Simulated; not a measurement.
# Inputs raised by 2 %, one at a time

Model: sublimation growth of silicon carbide: vapour species, transport through an inert gas, growth rate and heat balance. Computed by a small Python program. Command: `OMP_NUM_THREADS=1 python calculate.py 3121187 3121188 out.jsonl pvt sens`. One thread of a shared host (Intel(R) Xeon(R) Processor @ 2.30GHz), about 0.01 s of CPU time with the checks.

One-dimensional transport from source to seed; both surfaces are in equilibrium with SiC and carbon. Silicon is in excess in the vapour, so the carbon flux sets the growth. Molar volume of SiC 12.47 cm^3/mol; masses 28.09, 68.18 and 52.11 g/mol for Si, Si2C and SiC2.

Inputs (values chosen for the exercise, of the order of those over SiC in contact with graphite): A(Si) = 12.82; B(Si) = 27490 K; A(Si2C) = 14.91; B(Si2C) = 34170 K; A(SiC2) = 15.09; B(SiC2) = 34050 K; seed temperature T = 2560 K; source less seed temperature = 95 K; gap L = 4.9 cm; inert gas pressure p = 830 Pa; diffusivity at 273 K and 1e5 Pa = 0.096 cm^2/s; temperature exponent of D = 1.6; sticking coefficient alpha = 1; thermal conductivity of the crystal = 0.29 W/(cm K); heat released per mole of SiC = 584 kJ/mol; boule length = 1 cm.

Constants: k_B = 1.380649e-23 J/K; u = 1.6605390666e-27 kg; N_A = 6.02214076e+23 1/mol.

Method:
- log10(p_i/Pa) = A_i - B_i/T.
- Si/C = (p_Si + 2 p_Si2C + p_SiC2)/(p_Si2C + 2 p_SiC2); the carbon carried is p_Si2C + 2 p_SiC2.
- D = D0 (T_m/273)^n (1e5/p) at the mean temperature T_m. Flux of species i: J_i = (p_source - p_seed)/(R_d + R_i), R_d = k_B T_m L/D, R_i = 2 sqrt(2 pi m_i k_B T_m)/alpha for the two surfaces. Growth rate = (J_Si2C + 2 J_SiC2) V_m/N_A.
- Excess silicon = (J_Si + 2 J_Si2C + J_SiC2)/(J_Si2C + 2 J_SiC2) - 1.
- The heat of growth q = rate x heat/V_m must flow back through the boule and raises its face by q h/k. With the back of the boule held at T, the face sits at T + x where x = q(T + x, dT - x) h/k; other heat flows are left out.

Runs:
```
input moved                                      from       to  growth rate (mm/h)  rate with self-heating (mm/h)  Si/C in the vapour at the seed  R_d/R_i for SiC2
base run                                            -        -             0.57150                        0.56288                          1.5994            147.35
seed temperature T (K)                           2560   2611.2             0.98957                        0.96313                          1.5170            144.23
source less seed temperature (K)                   95     96.9             0.58996                        0.58105                          1.5994            147.29
gap L (cm)                                        4.9    4.998             0.56037                        0.55208                          1.5994            150.30
inert gas pressure p (Pa)                         830    846.6             0.56037                        0.55208                          1.5994            150.30
diffusivity at 273 K and 1e5 Pa (cm^2/s)        0.096  0.09792             0.58285                        0.57388                          1.5994            144.46
thermal conductivity of the crystal (W/(cm K))   0.29   0.2958             0.57150                        0.56304                          1.5994            147.35
boule length (cm)                                   1     1.02             0.57150                        0.56270                          1.5994            147.35
```

Exponents ln(y'/y) / ln(x'/x):
```
input                                growth rate  rate with self-heating  Si/C in the vapour at the seed  R_d/R_i for SiC2
seed temperature T                        27.724                  27.124                          -2.671             -1.08
source less seed temperature               1.605                   1.605                           0.000             -0.02
gap L                                     -0.993                  -0.978                           0.000              1.00
inert gas pressure p                      -0.993                  -0.978                           0.000              1.00
diffusivity at 273 K and 1e5 Pa            0.993                   0.978                           0.000             -1.00
thermal conductivity of the crystal        0.000                   0.015                           0.000              0.00
boule length                               0.000                  -0.015                           0.000              0.00
```

Among the inputs moved here: growth rate answers most in size to seed temperature T (exponent +27.724), next to source less seed temperature (+1.605); its exponent is below 0.0005 for thermal conductivity of the crystal, boule length. Its exponent -0.993 in gap L: diffusion through the gas. Its exponent -0.993 in inert gas pressure p: diffusion through the gas. Rate with self-heating answers most in size to seed temperature T (exponent +27.124), next to source less seed temperature (+1.605). Si/C in the vapour at the seed answers most in size to seed temperature T (exponent -2.671); its exponent is below 0.0005 for source less seed temperature, gap L, inert gas pressure p, diffusivity at 273 K and 1e5 Pa, thermal conductivity of the crystal, boule length. R_d/R_i for SiC2 answers most in size to seed temperature T (exponent -1.080), next to gap L (+1.000); its exponent is below 0.0005 for thermal conductivity of the crystal, boule length.

Caution (all rows): the vapour is not dilute in the inert gas, so convective (Stefan) flow, left out here, raises the flux.
